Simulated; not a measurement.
Electron mobility of a polar semiconductor by Rode's iterative solution of the Boltzmann equation: one step, computed by a small program. Command: `OMP_NUM_THREADS=1 python calculate.py 3025874 3025875 out.jsonl rode walk`. One thread of a shared host (Intel(R) Xeon(R) Processor @ 2.30GHz), about 0.01 s of CPU time with the checks.

The distribution is f(E) + e F l(E) (-df/dE) cos(theta) for a weak field F, theta counted from the force; l(E) is a mean free path. Elastic processes enter by their momentum rate, polar optical phonons by out- and in-scattering terms. One valley only: where upper valleys lie close, measured mobilities are lower. The density n is prescribed, even where a narrow-gap material would have more intrinsic carriers.

Task: The first two iterations on one ladder of the grid. Iteration: l_new(E) = [v(E) + c+ l(E + hbar w) + c- l(E - hbar w)]/(nu + S_o), from l = 0.

Inputs (values chosen for the exercise, modelled on 4H-SiC): temperature T = 300 K.

Band: parabolic. Elastic processes: acoustic, impurity.

Points j = s/2, s/2 + s, ... (the first seven rungs, or as many as the grid holds), rates in 1e12/s:
```
E (meV)   v (m/s)        nu       S_o         c+        c-
70       258672.8  2.660679   1.07280  0.4475059   0.00000
190      426165.8  3.784331  68.51046  0.5404727  28.17220
310      544355.5  4.750289  79.96656  0.5571804  43.89150
430      641115.1  5.564772  80.74145  0.5564753  49.07425
```

Give: l after iteration 1; l after iteration 2 (all rungs but the last shown).

Result:

l after iteration 1 (nm): 69.28  5.89  6.43  7.43

l after iteration 2 (all rungs but the last shown) (nm): 69.99  32.94  9.53

In-scattering lengthens l on the lowest rung by 1.0 % and on the second by 458.8 % in this step.
